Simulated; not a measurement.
From one set of inputs to another, one input at a time: band-to-band tunnelling and avalanche in a reverse-biased abrupt junction. Computed by a small Python program. Command: `OMP_NUM_THREADS=1 python calculate.py 3017021 3017022 out.jsonl zener ladder`. One thread of a shared host (Intel(R) Xeon(R) Processor @ 2.30GHz), about 0.04 s of CPU time with the checks.

Direct Kane tunnelling in the local field (for indirect gaps the mass is an effective fit) and one ionisation coefficient for both carriers. N is the doping of the light side, or N_A N_D/(N_A + N_D) for the symmetric junction; the built-in voltage is taken as E_g/e.

The inputs printed are set A. Set A is modelled on GaAs; the values taken over come from a set modelled on In0.53Ga0.47As. Inputs not listed in the table keep their values of set A, so the rows need not describe a real material.

Inputs (values chosen for the exercise, modelled on GaAs):

| quantity | value | unit |
|---|---|---|
| band gap at 300 K, E_g | 1.44 | eV |
| gap narrowing with temperature, -dE_g/dT | 0.41 | meV/K |
| reduced tunnelling mass m_r | 0.063 | m_0 |
| permittivity eps | 12.9 | - |
| ionisation prefactor a | 2.8e+06 | 1/cm |
| ionisation field at 300 K, b | 2.01e+06 | V/cm |
| relative rise of b with temperature | 7.3 | 1e-4/K |
| effective doping N | 2.3e+17 | 1/cm^3 |
| reverse bias V_R | 0.73 | V |
| current density that defines tunnel breakdown, J_0 | 0.1 | A/cm^2 |
| temperature T | 300 | K |

Junction: one-sided.

Constants: eps_0 = 8.8541878128e-12 F/m; e = 1.602176634e-19 C; m_0 = 9.1093837015e-31 kg; hbar = 1.054571817e-34 J s.

Method:
- E_g(T) = E_g - (T - 300 K)(-dE_g/dT); b(T) = b [1 + (rise)(T - 300 K)]; w = sqrt(2 eps eps_0 (V_R + E_g/e)/(e N)); F_m = 2 (V_R + E_g/e)/w; the field falls linearly from F_m to 0 across w.
- Kane: G(F) = A F^2 exp(-B/F), A = e^2 sqrt(m_r)/(18 pi hbar^2 sqrt(E_g)), B = pi sqrt(m_r) E_g^(3/2)/(2 e hbar), SI units; J = e int G dx x V_R/(V_R + E_g/e), the last factor making J vanish at zero bias; int G dx = (w/F_m) int_0^F_m G dF by 64 Gauss-Legendre points.
- Avalanche: I = (w/F_m) int_0^F_m a exp(-b/F) dF by 64 Gauss-Legendre points, M = 1/(1 - I), breakdown at I = 1.
- V_Z solves J = J_0 and V_A solves I = 1; the lower one is the breakdown voltage; temperature coefficients by a central difference of +/- 10 K.

Each row keeps all changes above it:

| input moved | from | to | tunnel breakdown V_Z (V) | avalanche breakdown V_A (V) | peak field F_m (MV/cm) |
|---|---|---|---|---|---|
| set A | - | - | 21.329 | 7.165 | 0.37419 |
| permittivity eps | 12.9 | 13.9 | 22.935 | 7.521 | 0.36048 |
| reverse bias V_R (V) | 0.73 | 1.9 | 22.935 | 7.521 | 0.44722 |
| effective doping N (1/cm^3) | 2.3e+17 | 1.1e+17 | 46.441 | 12.204 | 0.30928 |
| temperature T (K) | 300 | 400 | 42.923 | 13.867 | 0.30738 |
| ionisation field at 300 K, b (V/cm) | 2010000 | 1560000 | 42.923 | 8.806 | 0.30738 |
| ionisation prefactor a (1/cm) | 2800000 | 5100000 | 42.923 | 6.624 | 0.30738 |
| reduced tunnelling mass m_r (m_0) | 0.063 | 0.026 | 19.856 | 6.624 | 0.30738 |

Tunnel breakdown V_Z goes from 21.3 to 19.9, a factor 0.931 in all. The largest single move comes from reduced tunnelling mass m_r (a factor 0.463), and effective doping N works against it (a factor 2.02). Avalanche breakdown V_A goes from 7.17 to 6.62, a factor 0.924 in all. The largest single move comes from effective doping N (a factor 1.62), but it runs against the net change; the largest move in the direction of the net change is ionisation field at 300 K, b (a factor 0.635). Peak field F_m goes from 0.374 to 0.307, a factor 0.821 in all. The largest single move comes from effective doping N (a factor 0.692), and reverse bias V_R works against it (a factor 1.24). The single moves hold for this order of the switches; the total does not depend on the order.

Caution (rows set A, ionisation prefactor a, reduced tunnelling mass m_r): V_A is below about 5 E_g/e, where the local law understates it, since it ignores the distance a carrier needs to reach the ionisation energy.

Extremes, crossings and ranges named in words are read from the listed rows.
